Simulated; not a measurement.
# Polytypes and stacking faults of a tetrahedral semiconductor in an axial Ising model with couplings up to third neighbours, step by step

A worked calculation. Computed by a small Python program that keeps every step. Command: `OMP_NUM_THREADS=1 python calculate.py 3013138 3013139 out.jsonl polytype walk`. One thread of a shared host (Intel(R) Xeon(R) Processor @ 2.30GHz), about 0.01 s of CPU time with the checks. Intermediate numbers are printed to about 6 digits and carried at full precision; extremes and crossings named in words are read from the listed rows.

Each double layer has s = +1 or -1 for the sense of its stacking step; E per pair of atoms = E0 - sum_n J_n <s_i s_(i+n)>, n = 1, 2, 3. Hexagonality h = (1 - <s_i s_(i+1)>)/2.

Inputs (values chosen for the exercise, of the order of those of GaAs for J, a, G and the gaps): J1 = 10.6 meV/pair; J2 = -0.781 meV/pair; J3 = -0.23 meV/pair; basal lattice constant a = 4 angstrom; shear modulus G = 47.3 GPa; Poisson ratio nu = 0.22; gap of 3C = 1.52 eV; gap of 4H = 1.51 eV; binding energy of the fault level E_b = 0.12 eV; in-plane mass m = 0.36 m0; effective density of states N_c at 300 K = 1.3e+19 1/cm^3; electron density n = 2e+15 1/cm^3; temperature T = 350 K.

Host polytype: 3C.

Constants: 1 eV/angstrom^2 = 16.02176634 J/m^2; m_0 = 9.1093837015e-31 kg; hbar = 1.054571817e-34 J s; k_B = 1.380649e-23 J/K; k_B = 8.617333262e-05 eV/K.

## Energies of the polytypes

correlations of the repeat units 3C (+), 2H (+-), 4H (++--), 6H (+++---), 15R (+++--), 8H (++++----), 21R (++++---), 9R (++-), rows 3C, 2H, 4H, 6H, 15R, 8H, 21R, 9R, columns n = 1, n = 2, n = 3:
```
[[1.00000, 1.00000, 1.00000],
 [-1.00000, 1.00000, -1.00000],
 [0.00000, -1.00000, 0.00000],
 [0.33333, -0.33333, -1.00000],
 [0.20000, -0.60000, -0.60000],
 [0.50000, 0.00000, -0.50000],
 [0.42857, -0.14286, -0.71429],
 [-0.33333, -0.33333, 1.00000]]
```

E - E(3C) = sum_n J_n (1 - C_n), C_n = <s_i s_(i+n)>. The gap is taken linear in h between 3C (h = 0) and 4H (h = 1/2), a rough rule, with a dash beyond.

Polytypes:
```
polytype        h  E - E(3C) (meV/pair)  gap by the linear rule (eV)
3C        0.00000                0.0000                      1.52000
2H        1.00000               20.7400                            -
4H        0.50000                8.8080                      1.51000
6H        0.33333                5.5653                      1.51333
15R       0.40000                6.8624                      1.51200
8H        0.25000                4.1740                      1.51500
21R       0.28571                4.7703                      1.51429
9R        0.66667               13.0920                            -
```

E(2H) - E(3C) = 20.74 meV/pair

E(4H) - E(3C) = 8.808 meV/pair

E(6H) - E(3C) = 5.56533 meV/pair

The lowest is 3C, 4.174 meV/pair below 8H. J1/|J2| = 13.57: for J3 = 0 and J2 < 0 the ground state is 2H below -2, 4H between -2 and 2, and 3C above 2; at 2 itself all periods with bands of two or more layers are degenerate.

## Back from three energies to J1, J2, J3

With d2, d4, d6 the energies of 2H, 4H, 6H over 3C: d2 = 2 J1 + 2 J3, d4 = J1 + 2 J2 + J3, d6 = (2/3) J1 + (4/3) J2 + 2 J3, so J2 = (d4 - d2/2)/2, J3 = (3/4)(d6 - (2/3) d4), J1 = d2/2 - J3.

J1 recovered = 10.6 meV/pair

J2 recovered = -0.781 meV/pair

J3 recovered = -0.230000 meV/pair

## Stacking-fault energies

fault coefficients k_n, rows intrinsic, extrinsic, twin boundary, columns J1, J2, J3:
```
[[4, 4, 4],
 [4, 8, 8],
 [2, 4, 6]]
```

Faults in 3C: the sequences intrinsic (-), extrinsic (--), twin boundary (+ turns to -) are put between perfect repeats; k_n = (layers x C_n of the host) - sum_i s_i s_(i+n). gamma = sum k_n J_n/A, A = (sqrt 3/2) a^2; 1 meV/angstrom^2 = 16.02177 mJ/m^2.

gamma (mJ/m^2): intrinsic 44.3499, extrinsic 39.6740, twin boundary 19.3051

energy of the glide fault, intrinsic = 44.3499 mJ/m^2

The cheapest is the twin boundary fault.

## Splitting of a basal screw dislocation

Screw line, bounded by the intrinsic fault of energy gamma: b = a, partials b_p = a/sqrt 3; d = G b_p^2 (2 - 3 nu)/(8 pi gamma (1 - nu)). One partial is driven off by the shear stress gamma/b_p along its Burgers vector.

splitting width d = 3.88810 nm

stress to open the fault = 192.041 MPa

## Electronic energy gained by the fault

The fault binds electrons in a two-dimensional band E_b below the conduction edge, g2 = m m0/(pi hbar^2) for one valley. With the Fermi level held by the bulk, eta = ln[n/N_c(T)], N_c(T) = N_c (T/300)^1.5, the grand potential falls by g2 (k_B T)^2 F1(x), x = eta + E_b/(k_B T), F1(x) = integral from 0 to infinity of ln(1 + exp(x - t)) dt; sheet density g2 k_B T ln(1 + e^x). Band bending by the trapped charge is left out, so the gain is an upper bound. Net fault energy = gamma of the intrinsic fault less the electronic gain.

x = -5.03209

sheet density = 2.94997e+10 1/cm^2

electronic gain = 0.00142783 mJ/m^2

net fault energy = 44.3485 mJ/m^2

The gain offsets 0.0032 % of the fault energy. Caution: rows with n above 0.3 N_c(T) are near degeneracy, where eta = ln(n/N_c) underestimates the Fermi level.

## Gain against electron density

The formulas are those given above.

At T:
```
n (1/cm^3)         x  sheet density (1/cm^2)  gain (mJ/m^2)   gain/gamma  gain/gamma at T + 200 K
1.00e+14    -8.02782             1.47955e+09    7.15018e-05  1.61222e-06              4.75627e-07
1.00e+15    -5.72524             1.47738e+10    7.14494e-04  1.61104e-05              4.75585e-06
1.00e+16    -3.42265             1.45617e+11    7.09327e-03  1.59939e-04              4.75169e-05
1.00e+17    -1.12007             1.28069e+12    6.63921e-02  1.49701e-03              4.71076e-04
1.00e+18     1.18252             6.57613e+12    4.51140e-01  1.01723e-02              4.35902e-03
5.00e+18     2.79195             1.29332e+13    1.20153e+00  2.70921e-02              1.71881e-02
2.00e+19     4.17825             1.90201e+13    2.27034e+00  5.11915e-02              4.42859e-02
```

For x well below 0 the gain is k_B T times the sheet density and linear in n; for x well above 0 the well fills and the gain grows only about as x^2. It stays below the fault energy in all rows; 200 K more changes it by a factor 0.30 at 1e16.

Checks made by the program: the recovered constants (relative difference below 1e-10).
